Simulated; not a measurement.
Changing the boule length: sublimation growth of silicon carbide: vapour species, transport through an inert gas, growth rate and heat balance. Computed by a small Python program. Command: `OMP_NUM_THREADS=1 python calculate.py 3120722 3120723 out.jsonl pvt sweep`. One thread of a shared host (Intel(R) Xeon(R) Processor @ 2.30GHz), about 0.01 s of CPU time with the checks.

One-dimensional transport from source to seed; both surfaces are in equilibrium with SiC and carbon. Silicon is in excess in the vapour, so the carbon flux sets the growth. Molar volume of SiC 12.47 cm^3/mol; masses 28.09, 68.18 and 52.11 g/mol for Si, Si2C and SiC2.

Inputs (values chosen for the exercise, of the order of those over SiC in contact with graphite): A(Si) = 12.82; B(Si) = 27470 K; A(Si2C) = 14.87; B(Si2C) = 34220 K; A(SiC2) = 15.05; B(SiC2) = 34040 K; seed temperature T = 2510 K; source less seed temperature = 93 K; gap L = 4.8 cm; inert gas pressure p = 470 Pa; diffusivity at 273 K and 1e5 Pa = 0.15 cm^2/s; temperature exponent of D = 1.71; sticking coefficient alpha = 1; thermal conductivity of the crystal = 0.28 W/(cm K); heat released per mole of SiC = 566 kJ/mol.

Constants: k_B = 1.380649e-23 J/K; u = 1.6605390666e-27 kg; N_A = 6.02214076e+23 1/mol.

Method:
- log10(p_i/Pa) = A_i - B_i/T.
- D = D0 (T_m/273)^n (1e5/p) at the mean temperature T_m. Flux of species i: J_i = (p_source - p_seed)/(R_d + R_i), R_d = k_B T_m L/D, R_i = 2 sqrt(2 pi m_i k_B T_m)/alpha for the two surfaces. Growth rate = (J_Si2C + 2 J_SiC2) V_m/N_A.
- Excess silicon = (J_Si + 2 J_Si2C + J_SiC2)/(J_Si2C + 2 J_SiC2) - 1.
- The heat of growth q = rate x heat/V_m must flow back through the boule and raises its face by q h/k. With the back of the boule held at T, the face sits at T + x where x = q(T + x, dT - x) h/k; other heat flows are left out.

One run for each value:
```
boule length (cm)  rate with self-heating (mm/h)  rise of the face x (K)  loss of rate (%)
0.10                                      1.0147                   0.457             0.272
0.19                                      1.0123                   0.866             0.516
0.35                                      1.0078                   1.588             0.950
0.65                                      0.9995                   2.926             1.765
1.20                                      0.9844                   5.319             3.256
2.30                                      0.9542                   9.882             6.222
4.30                                      0.9005                  17.435            11.504
8.00                                      0.8074                  29.086            20.645
```

Over the rows, rate with self-heating (mm/h) falls from 1.01 to 0.807 (exponent d ln y / d ln x -0.0038 between the first rows and -0.18 between the last); rise of the face x (K) rises from 0.457 to 29.1 (exponent d ln y / d ln x 1.00 between the first rows and 0.82 between the last); loss of rate (%) rises from 0.272 to 20.6 (exponent d ln y / d ln x 1.0 between the first rows and 0.94 between the last).
